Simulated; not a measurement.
# Changing the time t

Model: interstitial-substitutional diffusion of a fast metal impurity in a wafer (kick-out and dissociative mechanisms). Computed by a small Python program. Command: `OMP_NUM_THREADS=1 python calculate.py 3008031 3008032 out.jsonl kickout sweep`. One thread of a shared host (Intel(R) Xeon(R) Processor @ 2.30GHz), about 1 s of CPU time with the checks.

The metal moves as an interstitial A_i and dissolves on lattice sites either by kicking out a self-interstitial (A_i = A_s + I) or by filling a vacancy (A_i + V = A_s). With A_i at its solubility, local equilibrium and c = C_s/C_s*, self-interstitials and vacancies obey C_I/C_I* = 1/c and C_V/C_V* = c.

Inputs (values chosen for the exercise, loosely like those of gold in silicon):

| quantity | value | unit |
|---|---|---|
| prefactor of D_i C_i* | 1.8e+21 | 1/(cm s) |
| energy of D_i C_i* | 2.94 | eV |
| prefactor of D_I C_I* | 1.8e+26 | 1/(cm s) |
| energy of D_I C_I* | 4.93 | eV |
| prefactor of D_V C_V* | 4.5e+22 | 1/(cm s) |
| energy of D_V C_V* | 4.15 | eV |
| prefactor of the solubility C_s* | 9.4e+22 | 1/cm^3 |
| energy of C_s* | 1.74 | eV |
| temperature T | 1125 | C |
| wafer thickness d | 525 | um |

Constants: k_B = 8.617333262e-05 eV/K.

Method:
- Each transport product and the solubility is prefactor x exp(-energy/(k_B T)). D_A = D_i C_i*/C_s*, D_K = D_I C_I*/C_s*, D_F = D_V C_V*/C_s*.
- Temperatures in kelvin are T(C) + 273.15.
- Pure kick-out: the centre rises as c_m = (2/d) sqrt(pi D_K t) while c_m is small. Pure dissociative or sink-rich cases give erfc profiles with depth 2 sqrt(D_F t) or 2 sqrt(D_A t). The short time that the interstitial metal needs to fill the wafer is neglected.
- In defect-free silicon dc/dt = d/dx [(D_K/c^2 + D_F) dc/dx], c = 1 at both faces.
- Numerical solution on half the wafer: 70 cells graded towards the face (edges at (d/2)(j/70)^2.5), flux = -gradient of the potential u = -D_K/c + D_F c, start c = 1e-4, stiff integration with tolerance 1e-6; results hold three digits (further zeros are padding). Metal per area = 2 C_s* x integral of c over the half wafer.

One run for each value:

| time t (s) | centre value c, numerical | centre value c_m, closed form | metal dissolved per area (1/cm^2) |
|---|---|---|---|
| 120 | 0.0574 | 0.05765 | 3.01e+14 |
| 370 | 0.1000 | 0.10122 | 4.81e+14 |
| 1200 | 0.1790 | 0.18229 | 7.67e+14 |
| 11000 | 0.5010 | 0.55191 | 1.66e+15 |
| 35000 | 0.7720 | 0.98448 | 2.23e+15 |

Give the missing row, time t (s) = 3600.

Computed row:
```
time t (s)  centre value c, numerical  centre value c_m, closed form  metal dissolved per area (1/cm^2)
3600                           0.3030                        0.31574                           1.15e+15
```

Interpolating between the two neighbouring rows (the first column on a logarithmic scale, the others too where they are positive) misses most in metal dissolved per area (1/cm^2), by 2.2 %. Over the rows, centre value c, numerical rises from 0.0574 to 0.772 (exponent d ln y / d ln x 0.49 between the first rows and 0.37 between the last); centre value c_m, closed form rises from 0.0576 to 0.984 (exponent d ln y / d ln x about 0.50 throughout); metal dissolved per area (1/cm^2) rises from 3.01e14 to 2.23e15 (exponent d ln y / d ln x 0.42 between the first rows and 0.26 between the last). At the low end the exponent of centre value c, numerical is 0.49, close to 0.50: the kick-out law.  Left out: 110000 (the wafer is close to saturation).

Caution (rows 120, 370): D_K/(D_A c) at the centre exceeds 0.05: the metal interstitials fall below their solubility there, and the model gives c too high by about D_K/D_A. Caution (rows 11000, 35000): c_m is no longer small, and the square-root law is derived for small c_m only.
